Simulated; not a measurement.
Sublimation growth of silicon carbide: vapour species, transport through an inert gas, growth rate and heat balance: one step, computed by a small program. Command: `OMP_NUM_THREADS=1 python calculate.py 3120621 3120622 out.jsonl pvt walk`. One thread of a shared host (Intel(R) Xeon(R) Processor @ 2.30GHz), about 0.01 s of CPU time with the checks.

One-dimensional transport from source to seed; both surfaces are in equilibrium with SiC and carbon. Silicon is in excess in the vapour, so the carbon flux sets the growth. Molar volume of SiC 12.47 cm^3/mol; masses 28.09, 68.18 and 52.11 g/mol for Si, Si2C and SiC2.

Task: Vapour at seed and source. log10(p_i/Pa) = A_i - B_i/T. Si/C = (p_Si + 2 p_Si2C + p_SiC2)/(p_Si2C + 2 p_SiC2); the carbon carried is p_Si2C + 2 p_SiC2.

Inputs (values chosen for the exercise, of the order of those over SiC in contact with graphite):
```
quantity,value,unit
A(Si),12.8,-
B(Si),27510,K
A(Si2C),14.96,-
B(Si2C),34160,K
A(SiC2),15.04,-
B(SiC2),34080,K
seed temperature T,2530,K
source less seed temperature,17,K
```

Give: pressures at the seed; pressures at the source; Si/C in the vapour at the seed; total at the source; ratio of carbon carried, source over seed.

Result:

pressures at the seed (Pa): Si 84.43, Si2C 28.71, SiC2 37.12

pressures at the source (Pa): Si 99.78, Si2C 35.33, SiC2 45.66

Si/C in the vapour at the seed = 1.738

total at the source = 180.8 Pa

ratio of carbon carried, source over seed = 1.230

Si is the main species at the seed.
